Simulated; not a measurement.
What moves the results: six-band k.p model of the valence band of a wurtzite crystal. A value that a table varies takes the place of the one given here.

At k = 0: E1 = D1c + D2c + Te + Le (pure HH); E2, E3 = Le + u +/- sqrt(u^2 + 2 D3c^2), u = (D1c - D2c + Te)/2, D1c = Dcr, D2c = D3c = Dso/3. The weight of LH in state 2 is fL = (E2 - Le)^2/((E2 - Le)^2 + 2 D3c^2). Relative strengths of transitions to the conduction band: for E perpendicular to c (TE) 1/2, fL/2, (1 - fL)/2; for E along c (TM) 0, 1 - fL, fL, with one momentum element for both directions.

Strain of a c-plane layer: exx = eyy = e_par, ezz = -2 (C13/C33) e_par; Le = D1 ezz + D2 (exx + eyy), Te = D3 ezz + D4 (exx + eyy).

Conduction edge: Ec = (top of the unstrained valence band) + Eg + (a1 + D1) ezz + (a2 + D2)(exx + eyy).
Constants: kB = 8.617333262e-05 eV/K.

Parameters, chosen for this exercise (near those of AlGaN; not measured data): Dcr = -0.0294 eV (crystal-field splitting); Dso = 0.0171 eV (spin-orbit splitting); Eg = 4.07 eV (direct gap at Gamma from the top of the unstrained valence band); a1 = -4.75 eV (gap potential along c); a2 = -11.63 eV (gap potential in the plane); D1 = -6.58 eV; D2 = 5.05 eV; D3 = 8.4 eV; D4 = -4.12 eV; C13 = 106 GPa; C33 = 397 GPa; T = 300 K (temperature); e_par = -0.0075 (exx = eyy of a c-plane layer).

## Strain and the order of the valence edges

Edges from the unstrained top. Degree of polarisation (TE - TM)/(TE + TM), each state weighted by exp(E/kT) alone (equal densities of states).

Results:

| e_par (%) | E1 (meV) | E2 (meV) | E3 (meV) | fL | lowest transition (eV) | polarisation |
|---|---|---|---|---|---|---|
| -0.80 | -32.6 | -43.0 | -111.6 | 0.986 | 4.1594 | 0.874 |
| -0.60 | -30.8 | -40.7 | -85.0 | 0.966 | 4.1434 | 0.708 |
| -0.40 | -29.0 | -37.0 | -59.6 | 0.850 | 4.1275 | 0.385 |
| -0.20 | -27.2 | -24.4 | -43.2 | 0.243 | 4.1086 | -0.075 |
| 0.00 | -25.5 | 0.0 | -38.6 | 0.046 | 4.0700 | -0.506 |
| 0.20 | -23.7 | 26.5 | -36.1 | 0.017 | 4.0293 | -0.777 |
| 0.40 | -21.9 | 53.4 | -34.1 | 0.009 | 3.9881 | -0.907 |
| 0.60 | -20.1 | 80.5 | -32.1 | 0.005 | 3.9468 | -0.962 |
| 0.80 | -18.4 | 107.6 | -30.2 | 0.003 | 3.9055 | -0.984 |

E1 = E2 requires Dcr + Te = 0, which here falls at e_par = -0.23 %, inside the sweep: state 1 is on top for smaller e_par and state 2 beyond. The polarisation goes from +0.87 to -0.98 and changes sign between -0.40 and -0.20 %; the lowest transition moves by -159 meV per 1 % on average.

## Crystal field against spin-orbit coupling

No strain; Dcr is varied.

Results:

| Dcr (meV) | Dcr/Dso | E1 (meV) | E2 (meV) | E3 (meV) | E1 - E2 (meV) | E1 - E3 (meV) | fL |
|---|---|---|---|---|---|---|---|
| -45.6 | -2.67 | -39.9 | 1.2 | -52.5 | -41.1 | 12.6 | 0.023 |
| -22.8 | -1.33 | -17.1 | 2.1 | -30.6 | -19.2 | 13.5 | 0.065 |
| -11.4 | -0.67 | -5.7 | 3.2 | -20.3 | -8.9 | 14.6 | 0.136 |
| -5.7 | -0.33 | 0.0 | 4.2 | -15.6 | -4.2 | 15.6 | 0.211 |
| 0.0 | 0.00 | 5.7 | 5.7 | -11.4 | 0.0 | 17.1 | 0.333 |
| 5.7 | 0.33 | 11.4 | 8.1 | -8.1 | 3.3 | 19.5 | 0.500 |
| 11.4 | 0.67 | 17.1 | 11.4 | -5.7 | 5.7 | 22.8 | 0.667 |
| 22.8 | 1.33 | 28.5 | 20.3 | -3.2 | 8.2 | 31.7 | 0.864 |
| 45.6 | 2.67 | 51.3 | 41.5 | -1.6 | 9.8 | 52.9 | 0.964 |

At Dcr = 0 the cubic pattern returns: E1 = E2, E3 lies Dso = 17.1 meV lower and fL = 0.333 (1/3). For large positive Dcr, E1 - E2 tends to 2 Dso/3 = 11.4 meV (last row 9.8) and state 2 turns LH-like; for negative Dcr state 2 rises to the top and turns CH-like (98 % in the first row). In every row the two splittings add up to Dcr + Dso and multiply to (2/3) Dcr Dso.

## What each parameter does

Splittings at k = 0 under the strain, fL and the lowest transition. Each row changes one parameter from the base and keeps the others.

Results:

| case | E1 - E2 (meV) | E1 - E3 (meV) | fL | lowest transition (eV) |
|---|---|---|---|---|
| base | 10.34 | 72.80 | 0.9831 | 4.1554 |
| Dcr = -0.03528 eV | 10.23 | 67.03 | 0.9794 | 4.1611 |
| D4 = -3.296 eV | 10.08 | 60.70 | 0.9740 | 4.1678 |
| D1 = -7.896 eV | 10.34 | 72.80 | 0.9831 | 4.1554 |
| D3 = 10.08 eV | 10.44 | 79.43 | 0.9862 | 4.1487 |
| e_par = -0.009 | 10.59 | 91.64 | 0.9900 | 4.1674 |
| a1 = -5.7 eV | 10.34 | 72.80 | 0.9831 | 4.1516 |
| a2 = -13.956 eV | 10.34 | 72.80 | 0.9831 | 4.1903 |
| C13 = 84.8 GPa | 10.21 | 66.20 | 0.9788 | 4.1660 |

The largest shifts from the base row, up to three for each result and ties (the steps differ in size, so this ranks the rows, not the parameters). E1 - E2 (meV): D4 -0.26, e_par +0.25, C13 -0.13; unchanged at the printed digits by D1, a1 and a2. E1 - E3 (meV): e_par +18.84, D4 -12.10, D3 +6.63; unchanged at the printed digits by D1, a1 and a2. fL: D4 -0.0091, e_par +0.0070, C13 -0.0042; unchanged at the printed digits by D1, a1 and a2. lowest transition (eV): a2 +0.0349, D4 +0.0124, e_par +0.0120; unchanged at the printed digits by D1. D1 and D2 shift all valence edges and the conduction edge alike, so they drop out of splittings and transitions.

Run: a small program, `OMP_NUM_THREADS=1 python calculate.py 1081087 1081088 out.jsonl`; Intel(R) Xeon(R) Processor @ 2.30GHz, one thread, shared host; about 0.01 s of CPU time with all checks.
